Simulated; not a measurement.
Worked calculation: thermodynamics of metal silicides: hull, first phase, silicon consumed, nucleation and stability against SiO2. Computed by a small Python program that keeps every step. Command: `OMP_NUM_THREADS=1 python calculate.py 3008680 3008681 out.jsonl silphase walk`. One thread of a shared host (Intel(R) Xeon(R) Processor @ 2.30GHz), about 0.01 s of CPU time with the checks. Intermediate numbers are printed to about 7 digits and carried at full precision; extremes and crossings named in words are read from the listed rows.

Entropies of formation of the solids are neglected, so heats stand for free energies. Si fractions: M2Si 0.3333, MSi 0.5000, MSi2 0.6667.

Inputs (values chosen for the exercise, of the order of those of cobalt silicides for heats and volumes only):
```
quantity                                      value          unit
heat of formation of M2Si                     -39.2  kJ/mol atoms
heat of formation of MSi                      -46.5  kJ/mol atoms
heat of formation of MSi2                     -33.2  kJ/mol atoms
molar volume of M                              6.67      cm^3/mol
molar volume of Si                            12.06      cm^3/mol
Si fraction x_e at the lowest liquidus         0.27             -
metal thickness t                                19            nm
silicon available t_Si                           67            nm
change of interface energy gamma               0.22         J/m^2
temperature T                                   825             K
dG of SiO2 at 900 K per mole of O2             -750        kJ/mol
dG of the oxide of M at 900 K per mole of O2   -346        kJ/mol
```

Phases: M2Si, MSi, MSi2.

volumes of the three phases per mole of M (cm^3/mol): 9.63  13.1  23.2

resistivities of the three phases (microohm cm): 51  18  14

Constants: e = 1.602176634e-19 C; k_B = 8.617333262e-05 eV/K.

## Which phases are stable

A phase is stable if it lies below every straight line between a phase on its left and one on its right (M and Si at zero). Distance = its heat less the lowest such line, negative for a stable phase.

distance to the lowest tie line (kJ/mol atoms): M2Si -8.2, MSi -10.3, MSi2 -2.2

All three are stable.

## First phase

Effective heat of formation: at the interface the mixture has the Si fraction x_e; the limiting element scales the heat, H_eff = H x_e/x if x_e < x, H (1 - x_e)/(1 - x) otherwise. The rule names the most negative as the first phase; its restriction to congruently melting phases is left out here.

H_eff (kJ/mol atoms): M2Si -31.752, MSi -25.110, MSi2 -13.446

most negative H_eff = -31.752 kJ/mol atoms

The rule picks M2Si, ahead of MSi by 6.6 kJ/mol; it is not the phase with the most negative heat itself. The rule is empirical and ignores nucleation barriers.

## Thickness, silicon consumed, volume change, sheet resistance

Per phase M_a Si_b, for ample silicon (not limited to t_Si): silicide thickness = t V/V_M; silicon consumed = t (b/a) V_Si/V_M; net volume change = V/(V_M + (b/a) V_Si) - 1; the top surface lies (silicide thickness - silicon consumed) above the old interface; sheet resistance = resistivity/thickness.

Films:
```
phase  thickness (nm)  Si consumed (nm)  volume change (%)  top above old interface (nm)  sheet resistance (ohm)
M2Si         27.43178          17.17691          -24.17323                      10.25487                18.59157
MSi          37.31634          34.35382          -30.05873                       2.96252                 4.82362
MSi2         66.08696          68.70765          -24.65086                      -2.62069                 2.11842
```

silicon consumed by MSi = 34.35382 nm

sheet resistance of MSi = 4.823624 ohm

For a given sheet resistance the silicon consumed goes as resistivity x (b/a)/V: M2Si 2.65, MSi 1.37, MSi2 1.21. It is least for MSi2, which matters on shallow junctions and thin silicon. All three reactions shrink the total volume.

## End state on a thin silicon layer

Overall Si fraction x0 = (t_Si/V_Si)/(t_Si/V_Si + t/V_M). In equilibrium the two stable phases that bracket x0 share the atoms by the lever rule.

overall Si fraction x0 = 0.6610505

End state: MSi + MSi2

share of atoms in the Si-richer phase = 0.9663033

## Nucleation of MSi2 from MSi and Si

Where free silicon remains, MSi + Si -> MSi2 gains dH = 3 H(MSi2) - 2 H(MSi) per mole of M; per volume dG = |dH|/V(MSi2); r* = 2 gamma/dG, W* = 16 pi gamma^3/(3 dG^2). For comparison the same with MSi forming from the elements, 2 |H(MSi)|/V(MSi).

dH of the reaction = -6.6 kJ/mol M

driving force = 0.2844828 kJ/cm^3

critical radius = 1.546667 nm

barrier W* = 13.75924 eV

W*/(k_B T) = 193.5386

barrier for MSi from the elements = 0.02209444 eV

The barrier is 620 times that of MSi from the elements, since little energy is left to gain: homogeneous nucleation is out of reach, and only sites that cut the interface energy (grain boundaries, triple junctions) can start it.

## Metal on SiO2

Per mole of O2: M + SiO2 -> oxide of M + (1/b) M_a Si_b has dG = G(oxide of M) - G(SiO2) + ((a + b)/b) H for each silicide; without silicide the last term is absent.

dG without silicide = 404 kJ/mol O2

dG with silicide (kJ/mol O2): M2Si 286.4, MSi 311.0, MSi2 354.2

lowest dG = 286.4 kJ/mol O2

The metal is stable on SiO2 (a tie line joins them), which helps in self-aligned silicide steps; adhesion to the oxide is then often poor.

## First phase against the interface composition

The formulas are those given above.

H_eff (kJ/mol atoms):
```
x_e      M2Si     MSi     MSi2  first phase
0.10  -11.760   -9.30   -4.980         M2Si
0.20  -23.520  -18.60   -9.960         M2Si
0.30  -35.280  -27.90  -14.940         M2Si
0.36  -37.632  -33.48  -17.928         M2Si
0.42  -34.104  -39.06  -20.916          MSi
0.48  -30.576  -44.64  -23.904          MSi
0.54  -27.048  -42.78  -26.892          MSi
0.60  -23.520  -37.20  -29.880          MSi
0.66  -19.992  -31.62  -32.868         MSi2
0.75  -14.700  -23.25  -24.900         MSi2
```

Each phase is a triangle with its apex at its own composition. In order of x_e the first phase is M2Si, then MSi, then MSi2. On either side of all three the ranking is that of H/x (Si-poor) or H/(1 - x) (Si-rich).

Checks made by the program: conservation of silicon atoms (relative difference below 1e-10).
